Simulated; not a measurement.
Silicon, its oxide and volatile SiO: active and passive oxidation, oxide removal in vacuum and hydrogen: one step, computed by a small program. Command: `OMP_NUM_THREADS=1 python calculate.py 3031118 3031119 out.jsonl sioeq walk`. One thread of a shared host (Intel(R) Xeon(R) Processor @ 2.30GHz), about 0.01 s of CPU time with the checks.

Ideal gases, pure solids, standard pressure 1e5 Pa; N_Si = 49.9 atoms/nm^3, N_ox = 22.1 SiO2/nm^3, masses SiO 44.085 u and O2 31.998 u.

Task: Active or passive. At the Si/SiO2 contact p_eq(SiO) = 1e5 Pa x exp[-(dH - T dS)/(2 R T)]. Wagner's model: across one boundary layer the oxidant flows in and SiO out, Si + H2O -> SiO + H2, so p_SiO(surface) = p_ox/ratio of diffusivities. Oxide forms when this reaches p_eq: p_c = [D(SiO)/D(ox)] p_eq. D = D0 (T/273)^1.75 (1e5/p); etch rate when active = D p_ox/(delta k_B T N_Si). The oxidant pressure at the surface is taken as zero. p_ox = y p.

Inputs (values chosen for the exercise, modelled on the Si-O-H system):

| quantity | value | unit |
|---|---|---|
| dH of Si + SiO2 -> 2 SiO(g) | 682.5 | kJ/mol |
| dS of Si + SiO2 -> 2 SiO(g) | 333 | J/(mol K) |
| temperature T | 1280 | K |
| total pressure p | 10000 | Pa |
| oxidant fraction y | 11 | ppm |
| gas diffusivity of the oxidant at 273 K and 1e5 Pa | 0.88 | cm^2/s |
| diffusivity ratio D(SiO)/D(oxidant) | 0.59 | - |
| boundary layer delta | 0.29 | cm |

Ambient: H2O in hydrogen.

Constants: R = 8.314462618 J/(mol K); k_B = 1.380649e-23 J/K.

Give: oxidant pressure p_ox; critical pressure p_c; p_ox/p_c; etch rate at min(p_ox, p_c); temperature above which the surface stays bare.

Result:

oxidant pressure p_ox = 0.11 Pa

critical pressure p_c = 0.3485 Pa

p_ox/p_c = 0.3157

etch rate at min(p_ox, p_c) = 33.93 nm/min

temperature above which the surface stays bare = 1236 K

Active: the surface is free of oxide and is etched in step with the oxidant pressure.
